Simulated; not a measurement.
Interface traps by the conductance method, a continuum of levels: one step of the calculation.

MOS capacitor on an n-type substrate; psi is the band bending, negative in depletion; only majority carriers are counted. The traps exchange electrons with the conduction band; their admittance lies in parallel with Cd, and that pair in series with Cox and Rs. w = 2 pi f.

Task. What the bridge reads. Z = Rs + 1/(i w Cox) + 1/(Gp + i w Cp); the bridge reads 1/Z = Gm + i w Cm.

Parameters, values chosen for the exercise: series resistance times area Rs = 0 ohm cm^2; signal frequency f = 6e5 Hz.

Cox = 313.92120 nF/cm^2
Gp/w = 5.3242961 nF/cm^2
Cp = 349.92257 nF/cm^2

Find: Cm; Gm/w.

Result.

Cm = 165.5 nF/cm^2
Gm/w = 1.191 nF/cm^2

Computed by a small program: `OMP_NUM_THREADS=1 python calculate.py 2030172 2030173 out.jsonl`, one thread of a shared Intel Xeon 2.30GHz, about 0.02 s for the whole run.
